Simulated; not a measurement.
# Interface traps by the conductance method, a continuum of levels: what changes with what

MOS capacitor on an n-type substrate; psi is the band bending, negative in depletion; only majority carriers are counted. The traps exchange electrons with the conduction band; their admittance lies in parallel with Cd, and that pair in series with Cox and Rs. w = 2 pi f.

Parameters, values chosen for the exercise; band and dielectric values close to those of 4H silicon carbide: temperature T = 300 K; relative permittivity eps_r = 9.86; donor density Nd = 3.4e15 cm^-3; equivalent oxide thickness EOT = 27 nm; band bending psi ps = -0.264 V; capture cross-section for electrons sn = 1e-15 cm^2; thermal velocity vth = 1.9e7 cm/s; interface trap density Dit = 2.2e10 cm^-2 eV^-1; series resistance times area Rs = 0 ohm cm^2.

Constants: q = 1.602176634e-19 C, kB = 1.380649e-23 J/K, Vt = kB T/q, eps0 = 8.8541878128e-14 F/cm where lengths are in cm. Results are converted to the units shown.

Each table varies one quantity; the others keep the values above.

## Admittance against frequency

Cox = 3.9 eps0/EOT, LD = sqrt(eps0 eps_r Vt/(q Nd)), u = psi/Vt, Cd = (eps0 eps_r/(sqrt(2) LD)) |exp(u) - 1|/sqrt(exp(u) - u - 1); ns = Nd exp(u); tau = 1/(sn vth ns), Cit = q Dit (Dit per eV). With x = w tau: Gp/w = Cit ln(1 + x^2)/(2 x), Cp = Cd + Cit arctan(x)/x. Z = Rs + 1/(i w Cox) + 1/(Gp + i w Cp); the bridge reads 1/Z = Gm + i w Cm. Ignoring Rs: Gp/w = w Cox^2 Gm/[Gm^2 + w^2 (Cox - Cm)^2].

Admittance against frequency:
```
f (Hz)        x  Gp/w (nF/cm^2)  Cp (nF/cm^2)  Cm (nF/cm^2)  Gm/w (nF/cm^2)  extracted Gp/w (nF/cm^2)
11      0.02913         0.05132         35.12         27.55         0.03159                   0.05132
22      0.05826          0.1025         35.12         27.55         0.06310                    0.1025
46       0.1218          0.2131         35.10         27.54          0.1312                    0.2131
94       0.2489          0.4257         35.05         27.51          0.2622                    0.4257
190      0.5032          0.7905         34.86         27.40          0.4881                    0.7905
400       1.059           1.252         34.31         27.06          0.7782                     1.252
810       2.145           1.416         33.46         26.53          0.8893                     1.416
1700      4.502           1.197         32.66         26.02          0.7594                     1.197
3400      9.004          0.8627         32.17         25.71          0.5508                    0.8627
7000      18.54          0.5555         31.89         25.52          0.3559                    0.5555
14000     37.07          0.3435         31.74         25.43          0.2205                    0.3435
29000     76.80          0.1993         31.67         25.38          0.1280                    0.1993
```

What does the comparison show?

Gp/w goes from 0.0513 through a maximum of 1.42 (at f = 810 Hz among the rows listed) to 0.199 nF/cm^2; the exact peak is 1.42 nF/cm^2 at 748 Hz. Cp falls from 35.1 towards Cd = 31.6 nF/cm^2 as the traps cease to follow. Among the rows the measured Gm/w is largest at 810 Hz.

## The peak against band bending

The peak lies at x = 1.9803 with Gp/w = 0.40237 Cit. Dit and sn are taken as constant. The last column is the peak Gm/w reading at that frequency, Z = Rs + 1/(i w Cox) + 1/(Gp + i w Cp); the bridge reads 1/Z = Gm + i w Cm.

The peak against band bending:
```
ps (V)    tau (s)  peak frequency (Hz)  Cd (nF/cm^2)  Gm/w there (nF/cm^2)
-0.052  1.1570e-7             2.7241e6        77.628               0.53885
-0.09   5.0315e-7             6.2640e5        58.648               0.65281
-0.129  2.2744e-6             1.3857e5        47.646               0.73624
-0.168  1.0281e-5                30655        40.833               0.79618
-0.207  4.6474e-5               6781.7        36.218               0.84104
-0.246  2.1008e-4               1500.3        32.863               0.87608
-0.284  9.1360e-4               344.98        30.349               0.90378
-0.323  0.0041298               76.317        28.288               0.92749
-0.362   0.018668               16.883        26.597               0.94765
```

Read the table: what changes, and by how much?

The peak frequency falls from 2.72e6 to 16.9 Hz, a decade for every 59.5 mV of band bending, since ns falls as exp(psi/Vt). A bridge working from 100 Hz to 1 MHz sees the peak in 6 of these 9 rows, a window of 0.238 eV. The height of Gp/w stays at 1.42 nF/cm^2, while the reading Gm/w rises from 0.539 to 0.948 nF/cm^2.

Computed by a small program: `OMP_NUM_THREADS=1 python calculate.py 2030001 2030002 out.jsonl`, one thread of a shared Intel Xeon 2.30GHz, about 0.01 s for the whole run.
